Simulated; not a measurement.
# Changing the hold time t

Model: transient enhanced diffusion after implantation: plus-n interstitials, dissolving clusters and loss to the surface. Computed by a small Python program. Command: `OMP_NUM_THREADS=1 python calculate.py 3012522 3012523 out.jsonl ted sweep`. One thread of a shared host (Intel(R) Xeon(R) Processor @ 2.30GHz), about 0.01 s of CPU time with the checks.

The implant leaves n Q interstitials in clusters at depth R_p. While clusters last they hold the free interstitials at a supersaturation S = C_I/C_I*; interstitials drain to the surface, and the part f_I of the dopant diffusion that uses interstitials speeds up in proportion to S.

Inputs (values chosen for the exercise, modelled on phosphorus in silicon):
```
quantity                                        value      unit
dopant prefactor D0                              3.83    cm^2/s
dopant activation energy E                       3.67        eV
interstitial share f_I of the diffusion             1         -
prefactor of D_I C_I*                         1.5e+26  1/(cm s)
activation energy of D_I C_I*                    4.96        eV
prefactor S0 of the supersaturation           7.9e-05         -
energy E_S of the supersaturation                1.75        eV
implant dose Q                                1.6e+14    1/cm^2
interstitials kept per ion n                        2         -
depth of the damage R_p                            41        nm
surface recombination length L_s                  5.7        nm
starting width of the dopant profile sigma_0      9.3        nm
anneal (peak) temperature T                       875         C
```

Anneal: isothermal.

Constants: k_B = 8.617333262e-05 eV/K.

Method:
- D* = D0 exp(-E/(k_B T)); D_I C_I* = P0 exp(-E_I/(k_B T)); S = 1 + S0 exp(E_S/(k_B T)); flux to the surface J = D_I C_I* (S - 1)/(R_p + L_s); D/D* = f_I S + (1 - f_I)/S, taking vacancies as depleted to 1/S. 1 nm = 1e-7 cm.
- Temperatures in kelvin are T(C) + 273.15.
- Isothermal: T is constant for the time t. Integrate dN/dt = -J while N > 0 from N = n Q, and d(Dt)/dt = D* (D/D*) while N > 0, D* afterwards; sigma^2 = sigma_0^2 + 2 (Dt).

One run for each value; columns: (1) hold time t (s); (2) budget (Dt) with the transient (cm^2); (3) final width sigma (nm); (4) width without the transient (nm); (5) share of interstitials left:
```
(1)          (2)    (3)    (4)     (5)
0.1    1.130e-13  10.44   9.30  0.9936
0.4    4.521e-13  13.30   9.30  0.9742
2      2.260e-12  23.21   9.31  0.8712
7      7.911e-12  40.85   9.32  0.5491
30     1.755e-11  59.97   9.40  0.0000
100    1.757e-11  60.00   9.61  0.0000
400    1.766e-11  60.15  10.50  0.0000
2000   1.813e-11  60.94  14.34  0.0000
7000   1.962e-11  63.33  22.43  0.0000
30000  2.647e-11  73.35  43.28  0.0000
```

Over the rows, budget (Dt) with the transient (cm^2) rises from 1.13e-13 to 2.65e-11 (exponent d ln y / d ln x 1.0 between the first rows and 0.21 between the last); final width sigma (nm) rises from 10.4 to 73.4 (exponent d ln y / d ln x 0.17 between the first rows and 0.10 between the last); width without the transient (nm) rises from 9.30 to 43.3 (exponent d ln y / d ln x 7.4e-5 between the first rows and 0.45 between the last). At the low end the exponent of budget (Dt) with the transient is 1.00, close to 1: the rate is constant over this span.

Caution (all rows): a constant S is a simplification: real clusters ripen, so S falls during the anneal; extrinsic diffusion, dopant clustering and the effect of the surface on the dopant profile are ignored.
